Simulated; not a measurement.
Inputs raised by 5 %, one at a time: transient enhanced diffusion after implantation: plus-n interstitials, dissolving clusters and loss to the surface. Computed by a small Python program. Command: `OMP_NUM_THREADS=1 python calculate.py 3007814 3007815 out.jsonl ted sens`. One thread of a shared host (Intel(R) Xeon(R) Processor @ 2.30GHz), about 0.01 s of CPU time with the checks.

The implant leaves n Q interstitials in clusters at depth R_p. While clusters last they hold the free interstitials at a supersaturation S = C_I/C_I*; interstitials drain to the surface, and the part f_I of the dopant diffusion that uses interstitials speeds up in proportion to S.

Inputs (values chosen for the exercise, modelled on boron in silicon):
```
quantity                                        value      unit
dopant prefactor D0                             0.884    cm^2/s
dopant activation energy E                       3.48        eV
interstitial share f_I of the diffusion          0.95         -
prefactor of D_I C_I*                         1.6e+26  1/(cm s)
activation energy of D_I C_I*                    4.95        eV
prefactor S0 of the supersaturation           2.3e-05         -
energy E_S of the supersaturation                1.57        eV
implant dose Q                                3.7e+13    1/cm^2
interstitials kept per ion n                      1.2         -
depth of the damage R_p                            11        nm
surface recombination length L_s                   19        nm
starting width of the dopant profile sigma_0       33        nm
anneal (peak) temperature T                      1000         C
hold time t                                        27         s
```

Anneal: isothermal.

Constants: k_B = 8.617333262e-05 eV/K.

Method:
- D* = D0 exp(-E/(k_B T)); D_I C_I* = P0 exp(-E_I/(k_B T)); S = 1 + S0 exp(E_S/(k_B T)); flux to the surface J = D_I C_I* (S - 1)/(R_p + L_s); D/D* = f_I S + (1 - f_I)/S, taking vacancies as depleted to 1/S. 1 nm = 1e-7 cm.
- Temperatures in kelvin are T(C) + 273.15.
- The clusters last tau = n Q/J. If they dissolve fully at this T, the extra budget is (D/D* - 1) D* tau.
- Isothermal: T is constant for the time t. Integrate dN/dt = -J while N > 0 from N = n Q, and d(Dt)/dt = D* (D/D*) while N > 0, D* afterwards; sigma^2 = sigma_0^2 + 2 (Dt).

Runs; columns: (1) input moved; (2) from; (3) to; (4) budget (Dt) with the transient (cm^2); (5) duration tau (s); (6) extra budget if complete (cm^2); (7) enhancement D/D*:
```
(1)                                                    (2)        (3)         (4)      (5)         (6)     (7)
base run                                                 -          -  8.6036e-13  0.86781  4.6024e-13  36.787
dopant prefactor D0 (cm^2/s)                         0.884     0.9282  9.0338e-13  0.86781  4.8325e-13  36.787
prefactor S0 of the supersaturation                2.3e-05  2.415e-05  8.6039e-13  0.82648  4.6026e-13  38.579
implant dose Q (1/cm^2)                            3.7e+13  3.885e+13  8.8337e-13  0.91120  4.8325e-13  36.787
surface recombination length L_s (nm)                   19      19.95  8.7494e-13  0.89529  4.7481e-13  36.787
hold time t (s)                                         27      28.35  8.8037e-13  0.86781  4.6024e-13  36.787
starting width of the dopant profile sigma_0 (nm)       33      34.65  8.6036e-13  0.86781  4.6024e-13  36.787
```

Exponents ln(y'/y) / ln(x'/x):
```
input                                         budget (Dt) with the transient  duration tau  extra budget if complete  enhancement D/D*
dopant prefactor D0                                                    1.000         0.000                     1.000             0.000
prefactor S0 of the supersaturation                                    0.001        -1.000                     0.001             0.975
implant dose Q                                                         0.541         1.000                     1.000             0.000
surface recombination length L_s                                       0.344         0.639                     0.639             0.000
hold time t                                                            0.471         0.000                     0.000             0.000
starting width of the dopant profile sigma_0                           0.000         0.000                     0.000             0.000
```

Among the inputs moved here: budget (Dt) with the transient answers most in size to dopant prefactor D0 (exponent +1.000), next to implant dose Q (+0.541); its exponent is below 0.0005 for starting width of the dopant profile sigma_0. Duration tau answers most in size to prefactor S0 of the supersaturation (exponent -1.000), and about equally to implant dose Q (+1.000); its exponent is below 0.0005 for dopant prefactor D0, hold time t, starting width of the dopant profile sigma_0. Its exponent -1.000 in prefactor S0 of the supersaturation: the flux follows S. Its exponent +1.000 in implant dose Q: the clusters drain at a fixed flux. Extra budget if complete answers most in size to dopant prefactor D0 (exponent +1.000), and about equally to implant dose Q (+1.000); its exponent is below 0.0005 for hold time t, starting width of the dopant profile sigma_0. Its exponent +0.001 in prefactor S0 of the supersaturation: a higher S acts more strongly but for a shorter time. Its exponent +1.000 in implant dose Q: each interstitial makes a fixed number of hops before it is lost. Enhancement D/D* answers most in size to prefactor S0 of the supersaturation (exponent +0.975); its exponent is below 0.0005 for dopant prefactor D0, implant dose Q, surface recombination length L_s, hold time t, starting width of the dopant profile sigma_0.

Caution (all rows): a constant S is a simplification: real clusters ripen, so S falls during the anneal; extrinsic diffusion, dopant clustering and the effect of the surface on the dopant profile are ignored.
